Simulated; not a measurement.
Changing the HCl per H2 in the feed y_h: gas equilibrium in the Si-H-Cl system over solid silicon: deposition, etching and selectivity. Computed by a small Python program. Command: `OMP_NUM_THREADS=1 python calculate.py 3009621 3009622 out.jsonl sicl sweep`. One thread of a shared host (Intel(R) Xeon(R) Processor @ 2.30GHz), about 0.3 s of CPU time with the checks.

Ideal gas over pure silicon; species H2, HCl, SiCl4, SiHCl3, SiH2Cl2, SiCl2; Cl2 and SiH4 are negligible. Pressures in bar.

Inputs (values chosen for the exercise, modelled on the Si-H-Cl system): temperature T = 1050 K; pressure p = 0.01 bar; source per H2 in the feed y_s = 0.21; start: log10 p(HCl)/bar = -2; largest number of steps = 60.

Silicon source: SiH2Cl2.

dH of formation from Si, H2, Cl2 (kJ/mol): HCl -94.31, SiCl4 -658.4, SiHCl3 -495.2, SiH2Cl2 -323.7, SiCl2 -170.1

dS of formation (J/(mol K)): HCl 6.05, SiCl4 -129, SiHCl3 -105, SiH2Cl2 -89.8, SiCl2 35.8

Constants: R = 8.314462618 J/(mol K).

Method:
- Per H2: Cl = 2 y_s + y_h, H = 2 + 2 y_s + y_h, Si = y_s. Cl/H is conserved; Si/Cl is not.
- K_i = exp[-(dH_i - T dS_i)/(R T)]. Eliminating Cl2 with HCl, a species SiH_a Cl_c has p = K_i K_HCl^(-c) p(HCl)^c p(H2)^((a - c)/2) =: Q_i p(HCl)^c p(H2)^((a - c)/2).
- Two unknowns: for a trial p(HCl), p(H2) follows from the sum of pressures = p; the residual is r = log10[(sum c p)/(2 p(H2) + sum a p)] - log10(Cl/H), the sums running over all species with c chlorine and a hydrogen atoms, HCl included.
- Newton steps in log10 p(HCl) with a backward difference of 1e-6; where no p(H2) fits (a dash) the trial is lowered by 0.5 and later steps stay below it, by halving; the larger root for p(H2) is taken; stop at |r| < 1e-10.
- (Si/Cl) in equilibrium = sum of silicon species/(sum c p). Yield = 1 - (Si/Cl)eq/(Si/Cl)feed: positive for deposition, negative for etching. The feed is at the boundary when y_s/(Cl per H2) equals the equilibrium ratio.

One run for each value:
```
HCl per H2 in the feed y_h  equilibrium yield  Si/Cl in equilibrium  Si/Cl in the feed  share of chlorine as HCl
0.042                                 0.48199               0.23546            0.45455                   0.13679
0.054                                 0.46765               0.23585            0.44304                   0.13484
0.069                                 0.44973               0.23631            0.42945                   0.13252
0.088                                 0.42703               0.23686            0.41339                   0.12976
0.110                                 0.40074               0.23744            0.39623                   0.12677
0.140                                 0.36487               0.23817            0.37500                   0.12303
0.180                                 0.31703               0.23904            0.35000                   0.11855
0.230                                 0.25721               0.23998            0.32308                   0.11365
0.300                                 0.17343               0.24108            0.29167                   0.10780
```

What does the table show?

Over the rows, equilibrium yield falls from 0.482 to 0.173; Si/Cl in equilibrium rises from 0.235 to 0.241 (exponent d ln y / d ln x 0.0066 between the first rows and 0.017 between the last); Si/Cl in the feed falls from 0.455 to 0.292 (exponent d ln y / d ln x -0.10 between the first rows and -0.38 between the last).

Caution (all rows): at this temperature surface kinetics limit the rate, and the equilibrium yield only bounds the size of the real one.
